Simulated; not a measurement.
Liquidus of a compound AB in a simple-solution melt, liquid-phase epitaxy and vapour pressures. Inputs raised by 10 %, one at a time. Computed by a small Python program. Command: `OMP_NUM_THREADS=1 python calculate.py 3002017 3002018 out.jsonl liq35 sens`. One thread of a shared host (Intel(R) Xeon(R) Processor @ 2.30GHz), about 0.02 s of CPU time with the checks.

x is the atom fraction of B in the melt. The melt is a simple solution: R T ln gamma_B = W (1 - x)^2, R T ln gamma_A = W x^2, W = a + b T. The solid AB is stoichiometric.

Inputs (values chosen for the exercise, modelled on GaP for the melt):
```
quantity                                   value       unit
melting point T_F                           1740          K
entropy of fusion S_F                       70.5  J/(mol K)
interaction a                               11.7     kJ/mol
interaction slope b                        -20.8  J/(mol K)
saturation temperature T                    1130          K
step dT                                      8.4          K
cooling rate c                              0.75      K/min
growth time t                                1.2        min
diffusivity in the melt D                6.7e-05     cm^2/s
molar volume of the melt V_L                  12   cm^3/mol
lattice constant a0                        5.451   angstrom
melt depth w                                   7         mm
heat of evaporation of A                     255     kJ/mol
entropy of evaporation of A                  105  J/(mol K)
heat of evaporation of B as (1/2) B2        78.7     kJ/mol
entropy of evaporation of B as (1/2) B2     66.5  J/(mol K)
```

Growth programme: supercooling (step, then ramp).

Constants: R = 8.314462618 J/(mol K); N_A = 6.02214076e+23 1/mol; k_B = 8.617333262e-05 eV/K.

Method:
- Liquidus (Vieland): f(x) = R T ln[4 x (1 - x)] + 2 W (1/2 - x)^2 + S_F (T_F - T) = 0.
- Newton steps with f' = (1 - 2x)[R T/(x (1 - x)) - 2 W], from the dilute estimate x = (1/4) exp[-(S_F (T_F - T) + W/2)/(R T)]; stop below 1e-13; f under 1e-6 shown as 0.
- dx/dT = -(df/dT)/f', df/dT = R ln[4 x (1 - x)] + 2 b (1/2 - x)^2 - S_F, f' = (1 - 2x)[R T/(x (1 - x)) - 2 W]. Concentrations: C_L = x N_A/V_L in the melt, C_S = 4/a0^3 in the solid; m = dT/dC_L.
- Semi-infinite melt (Hsieh): step d = 2 dT sqrt(D t/pi)/(C_S m); ramp d = (4/3) c sqrt(D/pi) t^(3/2)/(C_S m); supercooling is their sum. A melt of depth w can give at most w (undercooling)/(C_S m).
- Over the A-rich liquidus: p_A = gamma_A (1 - x) exp(S_A/R - H_A/(R T)), p_B2 = [gamma_B x exp(S_B/R - H_B/(R T))]^2, in bar. Free evaporation is congruent while the A flux over this liquidus is at least the B flux; with A and B2 taken as equal in mass for the estimate, T_c solves p_A = 2 p_B2.

Runs:
```
input moved                            from        to  solubility x  dx/dT (1/K)  thickness d (micrometre)  congruent temperature T_c (K)
base run                                  -         -      0.004784   5.7450e-05                    0.8234                         1038.9
interaction a (kJ/mol)                 11.7     12.87      0.004502   5.4392e-05                    0.7796                         1030.0
interaction slope b (J/(mol K))       -20.8    -22.88      0.005402   6.4635e-05                    0.9264                         1055.5
saturation temperature T (K)           1130      1243      0.016257   1.5797e-04                    2.2642                         1038.9
cooling rate c (K/min)                 0.75     0.825      0.004784   5.7450e-05                    0.8289                         1038.9
growth time t (min)                     1.2      1.32      0.004784   5.7450e-05                    0.8694                         1038.9
diffusivity in the melt D (cm^2/s)  6.7e-05  7.37e-05      0.004784   5.7450e-05                    0.8636                         1038.9
```

Exponents ln(y'/y) / ln(x'/x):
```
input                      solubility x   dx/dT  thickness d  congruent temperature T_c
interaction a                    -0.637  -0.574       -0.574                     -0.090
interaction slope b               1.275   1.236        1.236                      0.167
saturation temperature T         12.835  10.613       10.613                      0.000
cooling rate c                    0.000   0.000        0.070                      0.000
growth time t                     0.000   0.000        0.570                      0.000
diffusivity in the melt D         0.000   0.000        0.500                      0.000
```

Which inputs matter most for each result?

Among the inputs moved here: solubility x answers most in size to saturation temperature T (exponent +12.835), next to interaction slope b (+1.275); its exponent is below 0.0005 for cooling rate c, growth time t, diffusivity in the melt D. dx/dT answers most in size to saturation temperature T (exponent +10.613), next to interaction slope b (+1.236); its exponent is below 0.0005 for cooling rate c, growth time t, diffusivity in the melt D. thickness d answers most in size to saturation temperature T (exponent +10.613), next to interaction slope b (+1.236). Its exponent +0.500 in diffusivity in the melt D: diffusion-limited supply. Congruent temperature T_c answers most in size to interaction slope b (exponent +0.167), next to interaction a (-0.090); its exponent is below 0.0005 for saturation temperature T, cooling rate c, growth time t, diffusivity in the melt D.
